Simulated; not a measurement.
Inside a calculation. Method: Hueckel theory of the pi electrons, for the molecule c1ccc(-c2ccccn2)cc1 (SMILES; centres numbered as the heavy atoms are written). Computed by a small Python program that keeps every step. Settings: charge = 0. Command: `OMP_NUM_THREADS=1 python calculate.py 30437 30438 out.jsonl` (the two numbers bound the seeds that draw the settings). One thread of a shared host (Intel(R) Xeon(R) Processor @ 2.60GHz), about 0.01 s of CPU time with the checks.

## The Hueckel matrix

Centres:
```
centre  z_r, pi electrons of the neutral centre         h
1C                                            1  0.000000
2C                                            1  0.000000
3C                                            1  0.000000
4C                                            1  0.000000
5C                                            1  0.000000
6C                                            1  0.000000
7C                                            1  0.000000
8C                                            1  0.000000
9C                                            1  0.000000
10N                                           1  0.500000
11C                                           1  0.000000
12C                                           1  0.000000
```

Bonds:
```
i    j         k
1    2         1
2    3         1
3    4         1
4    5         1
5    6         1
6    7         1
7    8         1
8    9         1
9   10         1
4   11         1
11  12         1
12   1         1
10   5  1.000000
```

H_rr = alpha + h_r beta, H_rs = k_rs beta for bonded centres.

Hueckel matrix in units of beta (H = alpha + beta A), order 1C, 2C, 3C, 4C, 5C, 6C, 7C, 8C, 9C, 10N, 11C, 12C:
```
[[0.000000, 1.000000, 0.000000, 0.000000, 0.000000, 0.000000, 0.000000, 0.000000, 0.000000, 0.000000, 0.000000, 1.000000],
 [1.000000, 0.000000, 1.000000, 0.000000, 0.000000, 0.000000, 0.000000, 0.000000, 0.000000, 0.000000, 0.000000, 0.000000],
 [0.000000, 1.000000, 0.000000, 1.000000, 0.000000, 0.000000, 0.000000, 0.000000, 0.000000, 0.000000, 0.000000, 0.000000],
 [0.000000, 0.000000, 1.000000, 0.000000, 1.000000, 0.000000, 0.000000, 0.000000, 0.000000, 0.000000, 1.000000, 0.000000],
 [0.000000, 0.000000, 0.000000, 1.000000, 0.000000, 1.000000, 0.000000, 0.000000, 0.000000, 1.000000, 0.000000, 0.000000],
 [0.000000, 0.000000, 0.000000, 0.000000, 1.000000, 0.000000, 1.000000, 0.000000, 0.000000, 0.000000, 0.000000, 0.000000],
 [0.000000, 0.000000, 0.000000, 0.000000, 0.000000, 1.000000, 0.000000, 1.000000, 0.000000, 0.000000, 0.000000, 0.000000],
 [0.000000, 0.000000, 0.000000, 0.000000, 0.000000, 0.000000, 1.000000, 0.000000, 1.000000, 0.000000, 0.000000, 0.000000],
 [0.000000, 0.000000, 0.000000, 0.000000, 0.000000, 0.000000, 0.000000, 1.000000, 0.000000, 1.000000, 0.000000, 0.000000],
 [0.000000, 0.000000, 0.000000, 0.000000, 1.000000, 0.000000, 0.000000, 0.000000, 1.000000, 0.500000, 0.000000, 0.000000],
 [0.000000, 0.000000, 0.000000, 1.000000, 0.000000, 0.000000, 0.000000, 0.000000, 0.000000, 0.000000, 0.000000, 1.000000],
 [1.000000, 0.000000, 0.000000, 0.000000, 0.000000, 0.000000, 0.000000, 0.000000, 0.000000, 0.000000, 1.000000, 0.000000]]
```

## Orbitals

pi electrons, sum of z_r less the charge = 12

Diagonalise; E = alpha + x beta with beta < 0, so the largest x are filled first; degenerate levels share their electrons. P = sum n_i c_ri c_si; each orbital has its largest coefficient positive (the first on a tie).

x values: [2.337132, 1.932456, 1.320517, 1.141274, 1.000000, 0.736497, -0.643394, -0.902038, -1.000000, -1.316279, -1.860451, -2.245714]

occupations: [2.000000, 2.000000, 2.000000, 2.000000, 2.000000, 2.000000, 0.000000, 0.000000, 0.000000, 0.000000, 0.000000, 0.000000]

coefficients, order 1C, 2C, 3C, 4C, 5C, 6C, 7C, 8C, 9C, 10N, 11C, 12C:
```
[[0.145509, 0.354456, 0.423090, 0.123463, 0.000000, -0.393205, 0.376758, -0.125421, 0.000000, 0.443752, 0.326451, -0.207766],
 [0.170037, 0.342485, 0.279349, 0.070453, 0.500000, -0.144797, -0.121202, 0.056567, 0.500000, -0.292051, -0.303673, 0.233291],
 [0.251890, 0.307382, -0.054205, -0.043057, 0.500000, 0.286562, -0.298777, 0.074395, -0.500000, -0.059332, 0.238518, -0.316139],
 [0.418663, 0.251517, -0.350928, -0.119593, 0.000000, 0.355849, 0.313433, -0.123675, 0.000000, 0.370148, -0.140078, 0.476667],
 [0.474691, -0.128718, -0.354996, -0.050374, 0.000000, -0.311043, 0.395893, -0.037231, 0.000000, -0.368555, -0.216428, -0.438180],
 [0.293338, -0.196453, -0.011896, -0.484377, 0.000000, -0.376384, -0.176611, 0.531187, 0.000000, 0.075305, 0.314496, 0.284610],
 [0.210879, -0.250918, 0.339287, -0.502433, 0.000000, 0.033838, -0.282263, -0.441919, 0.000000, 0.269432, -0.368676, -0.200973],
 [0.199513, -0.288436, 0.459930, -0.089037, 0.000000, 0.401305, 0.358217, -0.132559, 0.000000, -0.429953, 0.371409, 0.166718],
 [0.255410, -0.306471, 0.268059, 0.400817, 0.000000, 0.261722, 0.051788, 0.561492, 0.000000, 0.296506, -0.322311, -0.173427],
 [0.397413, -0.303807, -0.105954, 0.546480, 0.000000, -0.208547, -0.391537, -0.373928, 0.000000, 0.039668, 0.228236, 0.222750],
 [0.251890, 0.307382, -0.054205, -0.043057, -0.500000, 0.286562, -0.298777, 0.074395, 0.500000, -0.059332, 0.238518, -0.316139],
 [0.170037, 0.342485, 0.279349, 0.070453, -0.500000, -0.144797, -0.121202, 0.056567, -0.500000, -0.292051, -0.303673, 0.233291]]
```

charge and bond-order matrix P, order 1C, 2C, 3C, 4C, 5C, 6C, 7C, 8C, 9C, 10N, 11C, 12C:
```
[[0.991341, 0.659922, 0.009357, -0.306180, -0.021328, 0.112419, 0.019914, -0.094805, -0.022954, 0.109571, 0.009357, 0.659922],
 [0.659922, 1.000349, 0.676871, -0.001307, -0.042095, -0.000707, 0.008807, -0.001520, 0.007383, 0.005251, -0.323129, 0.000349],
 [0.009357, 0.676871, 0.989685, 0.617827, 0.024565, -0.145707, -0.022141, 0.110995, 0.026686, -0.141657, -0.010315, -0.323129],
 [-0.306180, -0.001307, 0.617827, 1.005242, 0.372557, 0.003131, -0.043519, 0.006065, -0.038045, -0.024829, 0.617827, -0.001307],
 [-0.021328, -0.042095, 0.024565, 0.372557, 0.934414, 0.620452, 0.053478, -0.303554, -0.072136, 0.605412, 0.024565, -0.042095],
 [0.112419, -0.000707, -0.145707, 0.003131, 0.620452, 1.002136, 0.675494, 0.003601, -0.321429, -0.017375, -0.145707, -0.000707],
 [0.019914, 0.008807, -0.022141, -0.043519, 0.053478, 0.675494, 0.952259, 0.657619, 0.058362, -0.315077, -0.022141, 0.008807],
 [-0.094805, -0.001520, 0.110995, 0.006065, -0.303554, 0.003601, 0.657619, 1.007019, 0.663972, -0.028323, 0.110995, -0.001520],
 [-0.022954, 0.007383, 0.026686, -0.038045, -0.072136, -0.321429, 0.058362, 0.663972, 0.920334, 0.661333, 0.026686, 0.007383],
 [0.109571, 0.005251, -0.141657, -0.024829, 0.605412, -0.017375, -0.315077, -0.028323, 0.661333, 1.207188, -0.141657, 0.005251],
 [0.009357, -0.323129, -0.010315, 0.617827, 0.024565, -0.145707, -0.022141, 0.110995, 0.026686, -0.141657, 0.989685, 0.676871],
 [0.659922, 0.000349, -0.323129, -0.001307, -0.042095, -0.000707, 0.008807, -0.001520, 0.007383, 0.005251, 0.676871, 1.000349]]
```

## Energy, charges, bond orders

E = sum n x; q_r = z_r - P_rr; bond order p = P_rs; free valence = sqrt(3) - sum of p over the bonds of the atom.

pi energy = 12 alpha + this times beta = 16.935752

pi charges: [0.008659, -0.000349, 0.010315, -0.005242, 0.065586, -0.002136, 0.047741, -0.007019, 0.079666, -0.207188, 0.010315, -0.000349]

Bond orders and lengths from R = 1.517 - 0.180 p (angstrom, C-C alone):
```
bond          p         R
1-2    0.659922  1.398214
2-3    0.676871  1.395163
3-4    0.617827  1.405791
4-5    0.372557  1.449940
5-6    0.620452  1.405319
6-7    0.675494  1.395411
7-8    0.657619  1.398629
8-9    0.663972  1.397485
9-10   0.661333         -
4-11   0.617827  1.405791
11-12  0.676871  1.395163
12-1   0.659922  1.398214
10-5   0.605412         -
```

free valence of the carbons: [0.412207, 0.395258, 0.437353, 0.123840, 0.133629, 0.436104, 0.398937, 0.410460, 0.406746, 0.437353, 0.395258]

gap between the highest filled and the next level = 1.379890 |beta|
